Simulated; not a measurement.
p-channel MOS with a buried SiGe layer: buried and surface channels: one step of the calculation.

Gate, insulator, undoped silicon cap (tc), undoped SiGe layer (tw), n-type body with full ionisation. One permittivity for all semiconductor layers. u is the upward band bending at the top of the SiGe layer, where the buried holes p2 sit as a sheet; the surface holes p1 sit at the insulator. Each sheet is one two-dimensional band: p = D Vt ln(1 + exp(eta)), D = m m0 q/(pi hbar^2). E0 = Eg - Vt ln(Nc/Nd) is the height of the Fermi level above the valence edge in the neutral body. Cox = eps0 eox/tox.

Problem. New u. Depletion below the SiGe: u - Vt = q Nd W^2/(2 eps0 eps_r) + q Nd W tw/(eps0 eps_r); N_dep = Nd W; eta2 = (u + kv x - Eq - E0)/Vt; us = u + q (N_dep + p2) tc/(eps0 eps_r); eta1 = (us - Eq - E0)/Vt; Vg = Vfb - us - q (N_dep + p1 + p2)/Cox. Newton step u(new) = u - (Vg(u) - Vg)/s, s = dVg/du by central differences over 1e-6 V.

Values chosen for this exercise; band and dielectric values close to those of silicon: temperature T = 300 K; band gap Eg = 1.14 eV; relative permittivity eps_r = 11.7; conduction-band density of states at T Nc = 2.81e19 cm^-3; relative permittivity of the gate insulator (close to silicon dioxide) eox = 3.9; insulator thickness tox = 2 nm; donor density of the body below the channel Nd = 1.6e17 cm^-3; flat-band voltage Vfb = 0.11 V; germanium fraction of the buried layer x = 0.24; valence-band offset per unit of x kv = 0.74 eV; silicon cap thickness tc = 0.9 nm; thickness of the SiGe layer tw = 7.4 nm; density-of-states mass of holes at the surface m1 = 0.6 m0; density-of-states mass of holes in the SiGe m2 = 0.22 m0; quantisation energy, taken equal in both channels Eq = 0.07 eV; gate voltage Vg = -1.6 V.

Constants: q = 1.602176634e-19 C, kB = 1.380649e-23 J/K, hbar = 1.054571817e-34 J s, m0 = 9.1093837015e-31 kg, Vt = kB T/q, eps0 = 8.8541878128e-14 F/cm where lengths are in cm. Results are converted to the units shown.

u after iteration 1 = 0.96584249 V

Give: W; N_dep; p2; us; p1; Vg(u); s; u after iteration 2.

Solution.

W = 80.08 nm
N_dep = 1.281e12 cm^-2
p2 = 6.334e12 cm^-2
us = 1.072 V
p1 = 3.946e12 cm^-2
Vg(u) = -2.035 V
s = -33.55
u after iteration 2 = 0.9529 V

Range of the model: Fixed quantisation energies and sheet charges are rough: real levels rise with the field, and thin caps let the two channels merge.

Numbers from a small program (`OMP_NUM_THREADS=1 python calculate.py 2042193 2042194 out.jsonl`; about 0.02 s on one thread of a shared Intel Xeon 2.30GHz).
